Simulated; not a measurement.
# Interstitial-substitutional diffusion of a fast metal impurity in a wafer (kick-out and dissociative mechanisms), step by step

A worked calculation. Computed by a small Python program that keeps every step. Command: `OMP_NUM_THREADS=1 python calculate.py 3023711 3023712 out.jsonl kickout walk`. One thread of a shared host (Intel(R) Xeon(R) Processor @ 2.30GHz), about 0.3 s of CPU time with the checks. Intermediate numbers are printed to about 7 digits and carried at full precision; extremes and crossings named in words are read from the listed rows.

The metal moves as an interstitial A_i and dissolves on lattice sites either by kicking out a self-interstitial (A_i = A_s + I) or by filling a vacancy (A_i + V = A_s). With A_i at its solubility, local equilibrium and c = C_s/C_s*, self-interstitials and vacancies obey C_I/C_I* = 1/c and C_V/C_V* = c.

Inputs (values chosen for the exercise, loosely like those of gold in silicon): prefactor of D_i C_i* = 2.1e+21 1/(cm s); energy of D_i C_i* = 2.95 eV; prefactor of D_I C_I* = 1.9e+26 1/(cm s); energy of D_I C_I* = 4.99 eV; prefactor of D_V C_V* = 3.9e+22 1/(cm s); energy of D_V C_V* = 4.12 eV; prefactor of the solubility C_s* = 7.3e+22 1/cm^3; energy of C_s* = 1.76 eV; temperature T = 900 C; wafer thickness d = 400 um; time t = 22000 s.

Constants: k_B = 8.617333262e-05 eV/K.

## Effective diffusivities

Each transport product and the solubility is prefactor x exp(-energy/(k_B T)). D_A = D_i C_i*/C_s*, D_K = D_I C_I*/C_s*, D_F = D_V C_V*/C_s*. Temperatures in kelvin are T(C) + 273.15.

solubility C_s* = 2.006662e+15 1/cm^3

D_A = 2.221937e-07 cm^2/s

D_K = 3.463818e-11 cm^2/s

D_F = 3.884463e-11 cm^2/s

D_A is 3000 times D_K + D_F: in a crystal free of sinks, and as long as D_K/c stays well below D_A, the removal of self-interstitials or the supply of vacancies limits its uptake.

## Diffusivity against concentration

In defect-free silicon dc/dt = d/dx [(D_K/c^2 + D_F) dc/dx], c = 1 at both faces. D_K = D_I C_I*/C_s* and D_F = D_V C_V*/C_s*. The two terms are equal at c* = sqrt(D_K/D_F). Take c = 1, 0.5, 0.2, 0.1, 0.03 and 0.01.

c* = 0.9443044

Effective diffusivity (cm^2/s):
```
c     kick-out term         total
1.00   3.463818e-11  7.348282e-11
0.50   1.385527e-10  1.773974e-10
0.20   8.659545e-10  9.047992e-10
0.10   3.463818e-09  3.502663e-09
0.03   3.848687e-08  3.852571e-08
0.01   3.463818e-07  3.464207e-07
```

## Closed forms

Pure kick-out: the centre rises as c_m = (2/d) sqrt(pi D_K t) while c_m is small. Pure dissociative or sink-rich cases give erfc profiles with depth 2 sqrt(D_F t) or 2 sqrt(D_A t). The short time that the interstitial metal needs to fill the wafer is neglected.

centre value c_m, closed form = 0.07736309

depth 2 sqrt(D_F t) = 18.48872 um

depth 2 sqrt(D_A t) = 1398.322 um

Caution: the depth 2 sqrt(D_A t) exceeds half the wafer, so in a sink-rich wafer the profiles from the two faces overlap and a single erfc no longer holds.

## Profile at time t

Numerical solution on half the wafer: 70 cells graded towards the face (edges at (d/2)(j/70)^2.5), flux = -gradient of the potential u = -D_K/c + D_F c, start c = 1e-4, stiff integration with tolerance 1e-6; results hold three digits (further zeros are padding). Metal per area = 2 C_s* x integral of c over the half wafer.

Profile:
```
depth (um)       c  erfc with D_F alone
0.4          0.968                0.976
1            0.921                0.939
2            0.849                0.878
6            0.625                0.646
20             0.3                0.126
40           0.179              0.00222
80           0.112               < 1e-7
140         0.0839               < 1e-7
190          0.078               < 1e-7
```

centre value c, numerical = 0.0779

metal dissolved per area = 1.25e+13 1/cm^2

c drops to 0.625 within 3 % of the half thickness and is 0.0779 at the centre: a U-shaped profile, since D_K/c^2 is small at the faces and large inside. The closed form gives 0.0774 at the centre.

Checks made by the program: numerical centre value without vacancies against the square-root law, at c_m = 0.03 (relative difference 3e-03).
